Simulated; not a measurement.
Short-period [001] superlattice in sp3s* tight binding, step by step. Values are carried at full precision from step to step, so a last printed digit may differ when a step is redone from the rounded ones.

sp3s* tight binding, nearest neighbours only: anion (a) at 0, cation (c) at a/4 (1,1,1), orbitals s, px, py, pz, s* on each; k in units of 2 pi/a. With phases e_j = exp(i (pi/2) k.n_j) for n = (1,1,1), (1,-1,-1), (-1,1,-1), (-1,-1,1): g0 = (e1+e2+e3+e4)/4, g1 = (e1+e2-e3-e4)/4, g2 = (e1-e2+e3-e4)/4, g3 = (e1-e2-e3+e4)/4. The diagonal holds the levels Esa, Epa, Exa (s*) and Esc, Epc, Exc. Anion-cation block: <sa|sc> = Vss g0; <sa|xc> = Vsapc g1; <xa|sc> = -Vscpa g1; <xa|xc> = Vxx g0; <xa|yc> = <ya|xc> = Vxy g3, <xa|zc> = <za|xc> = Vxy g2, <ya|zc> = <za|yc> = Vxy g1; <s*a|xc> = Vxapc g1; <xa|s*c> = -Vpaxc g1; y and z take g2 and g3 in place of g1; s-s* and s*-s* vanish.

Inputs chosen for the exercise (A near a published set for InAs, B for GaAs; the strain from their mismatch of about 7 % is left out; not measured data):
- pA = (-9.53, 0.91, -2.715, 3.714, 7.408, 6.732, -5.591, 1.844, 4.46, 3.027, 5.452, 3.373, 3.902) eV (order Esa, Epa, Esc, Epc, Exa, Exc, Vss, Vxx, Vxy, Vsapc, Vscpa, Vxapc, Vpaxc)
- pB = (-8.334, 1.04, -2.655, 3.678, 8.58, 6.739, -6.45, 1.952, 5.063, 4.47, 5.774, 4.85, 4.803) eV (the same for B)
- dEv = 0.26 eV (valence offset: Ev(B) lies this far below Ev(A))
- n = 1 (monolayers of A)
- m = 1 (monolayers of B)

## Band line-up of the two bulk crystals

Edges on the common scale: Ev, the conduction level at Gamma, the minimum on (kx,0,0) for kx from 0.5 to 1, and the level at X.

Edges (eV):
```
crystal       Ev   Gamma  Delta minimum       X
A         0.0000  0.4295         2.2786  2.2786
B        -0.2600  1.2897         1.7580  1.7580
```

For Gamma electrons A is the well, 0.860 eV deep; for X electrons B is, 0.521 eV deep; holes sit in A.

## Shifted levels

Planes alternate anion, cation along [001], a/4 apart; at zero in-plane momentum s, pz, s* form one block. All levels of A are shifted so that its Ev (lower root of [[Epa, Vxx], [Vxx, Epc]]) is 0, and those of B so that its Ev is -dEv. A monolayer is an anion plane and the cation plane above it; an anion between unlike cations takes the mean of the two anion levels; each bond takes the couplings of its cation. Block from an anion to the cation above: U with Vss/2 (s,s), Vsapc/2 (s,z), -Vscpa/2 (z,s), Vxx/2 (z,z), Vxapc/2 (s*,z), -Vpaxc/2 (z,s*); to the cation below: the same with the s-z and s*-z signs reversed. The cell of n + m monolayers is closed with the phase exp(2 pi i q). No spin-orbit coupling. In this block 2 (n + m) levels are filled.

Parameters in the order Esa, Epa, Esc, Epc, Exa, Exc, Vss, Vxx, Vxy, Vsapc, Vscpa, Vxapc, Vpaxc. Find Ev of each set and shift the levels.

Ev before the shift (eV): A -0.0044, B 0.0031

Levels (eV):
```
plane                  s       p      s*
anion A          -9.5256  0.9144  7.4124
cation A         -2.7106  3.7184  6.7364
anion B          -8.5971  0.7769  8.3169
cation B         -2.9181  3.4149  6.4759
interface anion  -9.0613  0.8457  7.8647
```

## The matrix for n = 1, m = 1 at q = 0

Planes in the order a1, c1, a2, c2, ...; the A cations come first.

H (eV):
```
        sa1     za1     *a1     sc1     zc1     *c1     sa2     za2     *a2     sc2     zc2     *c2
sa1  -9.061       0       0  -2.796   1.514       0       0       0       0  -3.225  -2.235       0
za1       0   0.846       0  -2.726   0.922  -1.951       0       0       0   2.887   0.976   2.401
*a1       0       0   7.865       0   1.687       0       0       0       0       0  -2.425       0
sc1  -2.796  -2.726       0  -2.711       0       0  -2.796   2.726       0       0       0       0
zc1   1.514   0.922   1.687       0   3.718       0  -1.514   0.922  -1.687       0       0       0
*c1       0  -1.951       0       0       0   6.736       0   1.951       0       0       0       0
sa2       0       0       0  -2.796  -1.514       0  -9.061       0       0  -3.225   2.235       0
za2       0       0       0   2.726   0.922   1.951       0   0.846       0  -2.887   0.976  -2.401
*a2       0       0       0       0  -1.687       0       0       0   7.865       0   2.425       0
sc2  -3.225   2.887       0       0       0       0  -3.225  -2.887       0  -2.918       0       0
zc2  -2.235   0.976  -2.425       0       0       0   2.235   0.976   2.425       0   3.415       0
*c2       0   2.401       0       0       0       0       0  -2.401       0       0       0   6.476
```

## Levels of the small cell

Diagonalise (s, pz, s* block of a cell with n = 1, m = 1; px and py are apart). The lowest 4 levels are filled. Give the share of the cation weight of the lowest empty level that lies on the A cations, c1.

levels (eV): -12.749  -10.206  -7.372  -0.138  0.827  1.959  2.389  4.552  6.631  7.865  9.642  10.615

share on A cations = 0.572

The lowest empty level is number 5, at 0.827 eV.

## Checks

- Cell of two equal monolayers against the bulk levels at Gamma and X: they agree to 1e-10 or better.

(a small program, `OMP_NUM_THREADS=1 python calculate.py 1481597 1481598 out.jsonl`, Intel(R) Xeon(R) Processor @ 2.30GHz, 1 thread, shared host, about 0.4 s.)
